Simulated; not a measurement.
p-channel MOS with a buried SiGe layer: buried and surface channels: one step of the calculation.

Gate, insulator, undoped silicon cap (tc), undoped SiGe layer (tw), n-type body with full ionisation. One permittivity for all semiconductor layers. u is the upward band bending at the top of the SiGe layer, where the buried holes p2 sit as a sheet; the surface holes p1 sit at the insulator. Each sheet is one two-dimensional band: p = D Vt ln(1 + exp(eta)), D = m m0 q/(pi hbar^2). E0 = Eg - Vt ln(Nc/Nd) is the height of the Fermi level above the valence edge in the neutral body. Cox = eps0 eox/tox.

Task. New u. Depletion below the SiGe: u - Vt = q Nd W^2/(2 eps0 eps_r) + q Nd W tw/(eps0 eps_r); N_dep = Nd W; eta2 = (u + kv x - Eq - E0)/Vt; us = u + q (N_dep + p2) tc/(eps0 eps_r); eta1 = (us - Eq - E0)/Vt; Vg = Vfb - us - q (N_dep + p1 + p2)/Cox. Newton step u(new) = u - (Vg(u) - Vg)/s, s = dVg/du by central differences over 1e-6 V.

Parameters, values chosen for the exercise; band and dielectric values close to those of silicon:
- T = 300 K (temperature)
- Eg = 1.14 eV (band gap)
- eps_r = 11.6 (relative permittivity)
- Nc = 2.81e19 cm^-3 (conduction-band density of states at T)
- eox = 3.9 (relative permittivity of the gate insulator (close to silicon dioxide))
- tox = 1.7 nm (insulator thickness)
- Nd = 2.8e17 cm^-3 (donor density of the body below the channel)
- Vfb = 0.89 V (flat-band voltage)
- x = 0.55 (germanium fraction of the buried layer)
- kv = 0.8 eV (valence-band offset per unit of x)
- tc = 2.1 nm (silicon cap thickness)
- tw = 4.6 nm (thickness of the SiGe layer)
- m1 = 0.56 m0 (density-of-states mass of holes at the surface)
- m2 = 0.3 m0 (density-of-states mass of holes in the SiGe)
- Eq = 0.03 eV (quantisation energy, taken equal in both channels)
- Vg = -0.22 V (gate voltage)

Constants: q = 1.602176634e-19 C, kB = 1.380649e-23 J/K, hbar = 1.054571817e-34 J s, m0 = 9.1093837015e-31 kg, Vt = kB T/q, eps0 = 8.8541878128e-14 F/cm where lengths are in cm. Results are converted to the units shown.

u after iteration 2 = 0.62221271 V

Wanted: W; N_dep; p2; us; p1; Vg(u); s; u after iteration 3.

Result.

W = 47.858 nm
N_dep = 1.3400e12 cm^-2
p2 = 3.0348e12 cm^-2
us = 0.76553 V
p1 = 9.7336e7 cm^-2
Vg(u) = -0.22061 V
s = -9.6448
u after iteration 3 = 0.62215 V

Range of the model: Fixed quantisation energies and sheet charges are rough: real levels rise with the field, and thin caps let the two channels merge.

A small program, about 0.02 s, one thread, Intel Xeon 2.30GHz (shared host): `OMP_NUM_THREADS=1 python calculate.py 2042054 2042055 out.jsonl`
